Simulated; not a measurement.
What moves the results: delta-doped layer in the Thomas-Fermi potential. A value that a table varies takes the place of the one given here.

All donors ionised in the plane z = 0, zero temperature, energies from the Fermi level EF of the Thomas-Fermi model, which lies at the bulk band edge; c = hbar^2/2m0, q = e^2/(4 pi eps0). gv = 1 equivalent valley, m_d = sqrt(m3^3/mz) in the plane. With n = (gv/3 pi^2)(m3 (-V)/c)^(3/2) and V'' = -(4 pi q/eps) n for z > 0, the solution is V = -b/(|z| + z0)^4 with sqrt(b) = 20/K, K = (4 pi q/eps)(gv/3 pi^2)(m3/c)^(3/2), and z0^5 = 4b/(e F0), e F0 = 2 pi q N/eps; 1e13/cm^2 = 1e-3/angstrom^2. Exchange and correlation are left out.

Subbands solve -(c/m_z) psi'' + V psi = E psi on 1280 points of spacing z0/80; up to ten levels for each group, kept if bound with an rms width below 2.5 z0.

Constants: hbar^2/2m0 = 3.80998211 eV angstrom^2; e^2/(4 pi eps0) = 14.39964547 eV angstrom.

Values chosen for the exercise (near those of a delta-doped layer in GaAs; the results hold for these values, not for the real material):
- m3 = 0.069 m0 (density-of-states mass of a valley)
- mz = 0.069 m0 (mass along z)
- eps = 12.7 (dielectric constant)
- Nl = (0.037, 0.074, 0.15, 0.26, 0.44, 0.74, 1.2) x 1e13/cm^2 (sheet densities)
- N = 0.37 x 1e13/cm^2 (donor sheet density)

## Doping density

The well, the lowest level and the filling anew; at zero temperature n_i = g m_d (mu - E_i)/(2 pi c), with mu fixed by sum n_i = N.

Results:
```
N (1e13/cm^2)  z0 (angstrom)  depth (eV)  lowest (eV)  next - lowest (eV)  occupied  share of lowest (%)
0.037                  338.0      0.0223      -0.0107              0.0087         3                 82.7
0.074                  294.3      0.0388      -0.0199              0.0151         3                 77.1
0.15                   255.5      0.0683      -0.0372              0.0262         4                 71.2
0.26                   228.9      0.1060      -0.0603              0.0400         4                 66.7
0.44                   206.0      0.1614      -0.0955              0.0597         5                 62.4
0.74                   185.7      0.2447      -0.1500              0.0882         5                 58.4
1.2                    168.6      0.3602      -0.2277              0.1265         6                 54.6
```

What can be read from the table?

The depth grows as N^(4/5) and z0 shrinks as N^(-1/5): factors 16.2 and 2.01 for 32 times the doping. The lowest level deepens faster, with exponent 0.88, since the zero-point energy takes a smaller share of a deeper well (52 % falling to 37 %). The number of occupied subbands is 3 in the first row and 6 in the last. In GaAs depths above 0.3 eV reach the L valleys, and Si donors saturate near 1e13/cm^2. Up to N = 0.037 the donor spacing exceeds 1.5 Bohr radii (one radius, a0 eps/m with the density-of-states mass, is 97 angstrom), where a uniform sheet is a crude picture of discrete donors (beyond about three radii electrons stay on single donors).

## What each parameter does

z0, depth, lowest level and its rms width. Each row changes one parameter from the base and keeps the others.

Results:
```
case                   z0 (angstrom)  depth (eV)  lowest (eV)  rms z (angstrom)
base                          213.28      0.1405      -0.0821             31.47
N = 0.592 x 1e13/cm^2         194.14      0.2047      -0.1236             26.43
eps = 11.4                    199.90      0.1467      -0.0844             30.63
m3 = 0.079 m0                 196.64      0.1296      -0.0723             32.29
mz = 0.059 m0                 213.28      0.1405      -0.0797             33.70
```

What does this show?

The largest shifts from the base row, up to three for each result and ties (the steps differ in size, so this ranks the rows, not the parameters). z0 (angstrom): N -19.13, m3 -16.63, eps -13.38; unchanged at the printed digits by mz. depth (eV): N +0.0642, m3 -0.0110, eps +0.0062; unchanged at the printed digits by mz. lowest (eV): N -0.0415, m3 +0.0098, mz +0.0024. rms z (angstrom): N -5.05, mz +2.22, eps -0.85.

Run: a small program, `OMP_NUM_THREADS=1 python calculate.py 1282775 1282776 out.jsonl`; Intel(R) Xeon(R) Processor @ 2.30GHz, one thread, shared host; about 0.2 s of CPU time with all checks.
